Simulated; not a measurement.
Charge stability of a double quantum dot, constant-interaction model with a charge sensor: one step of the calculation.

Capacitance matrix C = [[C1, -Cm], [-Cm, C2]], C1 = G1 + X1 + Cm + L1, C2 = G2 + X2 + Cm + L2. Gate charges n1 = (G1 V1 + X1 V2)/q, n2 = (X2 V1 + G2 V2)/q. The state (N1, N2) has U = (1/2) d^T E d with d = (N1 - n1, N2 - n2) and E = q^2 C^(-1). Leads at 0 V; no tunnel coupling, spin or level spacing. The sensor reads s1 <N1> + s2 <N2>.

Problem. Charging energies and lever arms. E = q^2 C^(-1) holds EC1, EC2 on the diagonal and ECm off it; the lever arms are A = C^(-1) [[G1, X1], [X2, G2]] (row: dot, column: gate).

Parameters, values chosen for the exercise: gate 1 to dot 1 G1 = 1.8 aF; gate 2 to dot 2 G2 = 1.3 aF; gate 2 to dot 1 X1 = 0.28 aF; gate 1 to dot 2 X2 = 0.094 aF; between the dots Cm = 1.7 aF; dot 1 to leads and ground L1 = 9.1 aF; dot 2 to leads and ground L2 = 8.1 aF; voltage of gate 1 V1 = 78.2 mV; voltage of gate 2 V2 = 74.2 mV.

Constants: q = 1.602176634e-19 C. Results are converted to the units shown.

Find: C; E; lever arms; gate charges.

Solution.

C (aF):
```
       1       2
1  12.88    -1.7
2   -1.7  11.194
```

E (meV):
```
       1      2
1  12.69   1.93
2   1.93  14.61
```

lever arms (eV/V):
```
        1       2
1  0.1437  0.0378
2  0.0302  0.1219
```

gate charges: n1 1.008, n2 0.648

ECm is 14.2 % of the geometric mean of EC1 and EC2.

Numbers from a small program (`OMP_NUM_THREADS=1 python calculate.py 2470041 2470042 out.jsonl`; about 0.01 s on one thread of a shared Intel Xeon 2.30GHz).
